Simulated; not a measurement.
Diffusion-limited precipitation (Ham) of oxygen in silicon, with curvature and internal gettering. Inputs raised by 2 %, one at a time. Computed by a small Python program. Command: `OMP_NUM_THREADS=1 python calculate.py 3014369 3014370 out.jsonl oxyprecip sens`. One thread of a shared host (Intel(R) Xeon(R) Processor @ 2.30GHz), about 0.03 s of CPU time with the checks.

N equal spheres grow from a supersaturated solution; each draws the steady flux of an isolated sphere, and the matrix concentration C falls as they grow.

Inputs (values chosen for the exercise, modelled on interstitial oxygen and iron in Czochralski silicon):

| quantity | value | unit |
|---|---|---|
| oxygen concentration C0 | 7.1e+17 | 1/cm^3 |
| solubility prefactor | 9.8e+22 | 1/cm^3 |
| solubility energy | 1.53 | eV |
| diffusion prefactor | 0.1 | cm^2/s |
| diffusion energy | 2.55 | eV |
| oxygen density in the precipitate C_p | 4.6e+22 | 1/cm^3 |
| interface energy gamma | 0.52 | J/m^2 |
| precipitate density N | 5.7e+11 | 1/cm^3 |
| starting radius r0 | 2.4 | nm |
| temperature T | 925 | C |
| time t | 8.5 | h |
| metal diffusion prefactor | 0.0011 | cm^2/s |
| metal diffusion energy | 0.663 | eV |
| gettering temperature T_g | 300 | C |

Constants: k_B = 8.617333262e-05 eV/K; k_B = 1.380649e-23 J/K.

Method:
- C* and D are prefactor x exp(-energy/(k_B T)); S = C0/C*; capillary length l = 2 gamma/(C_p k_B T); critical radius r_c = l/ln S (strain ignored).
- Temperatures in kelvin are T(C) + 273.15.
- Final radius without curvature: r_f = (r0^3 + 3 (C0 - C*)/(4 pi N C_p))^(1/3); time constant tau = 1/(4 pi N D r_f). Early law: r^2 = r0^2 + 2 D t (C0 - C*)/C_p.
- dr/dt = D (C - C* exp(l/r))/(C_p r), C = C0 - (4 pi/3) N C_p (r^3 - r0^3), integrated adaptively (tolerance 1e-10); oxygen precipitated = C0 - C, its share of the excess = (C0 - C)/(C0 - C*).
- The precipitates act as perfect sinks: tau_g = 1/(4 pi N r D_m) with r after the time t, D_m = prefactor x exp(-energy/(k_B T_g)); mean spacing N^(-1/3).

Runs:

| input moved | from | to | radius r (nm) | oxygen precipitated (1/cm^3) | time constant tau (h) | gettering time tau_g (s) |
|---|---|---|---|---|---|---|
| base run | - | - | 12.259 | 2.0083e+17 | 11.264 | 69.969 |
| diffusion prefactor (cm^2/s) | 0.1 | 0.102 | 12.354 | 2.0556e+17 | 11.043 | 69.432 |
| diffusion energy (eV) | 2.55 | 2.601 | 10.006 | 1.0849e+17 | 18.459 | 85.728 |
| interface energy gamma (J/m^2) | 0.52 | 0.5304 | 12.258 | 2.0076e+17 | 11.264 | 69.976 |
| precipitate density N (1/cm^3) | 5.7e+11 | 5.814e+11 | 12.243 | 2.0404e+17 | 11.116 | 68.686 |
| time t (h) | 8.5 | 8.67 | 12.354 | 2.0556e+17 | 11.264 | 69.432 |
| solubility energy (eV) | 1.53 | 1.5606 | 12.351 | 2.0539e+17 | 11.213 | 69.451 |

Exponents ln(y'/y) / ln(x'/x):

| input | radius r | oxygen precipitated | time constant tau | gettering time tau_g |
|---|---|---|---|---|
| diffusion prefactor | 0.389 | 1.176 | -1.000 | -0.389 |
| diffusion energy | -10.258 | -31.094 | 24.944 | 10.258 |
| interface energy gamma | -0.005 | -0.016 | 0.000 | 0.005 |
| precipitate density N | -0.065 | 0.803 | -0.667 | -0.935 |
| time t | 0.389 | 1.176 | 0.000 | -0.389 |
| solubility energy | 0.375 | 1.135 | -0.228 | -0.375 |

Which inputs matter most for each result?

Among the inputs moved here: radius r answers most in size to diffusion energy (exponent -10.258), next to diffusion prefactor (+0.389). Oxygen precipitated answers most in size to diffusion energy (exponent -31.094), next to diffusion prefactor (+1.176). Time constant tau answers most in size to diffusion energy (exponent +24.944), next to diffusion prefactor (-1.000); its exponent is below 0.0005 for interface energy gamma, time t. Its exponent -0.667 in precipitate density N: tau goes as 1/(N r_f), with r_f as N^(-1/3). Gettering time tau_g answers most in size to diffusion energy (exponent +10.258), next to precipitate density N (-0.935).

Caution (all rows): one size class, no nucleation, no strain and no self-interstitials: real distributions coarsen, and the sinks work only while the metal is supersaturated.
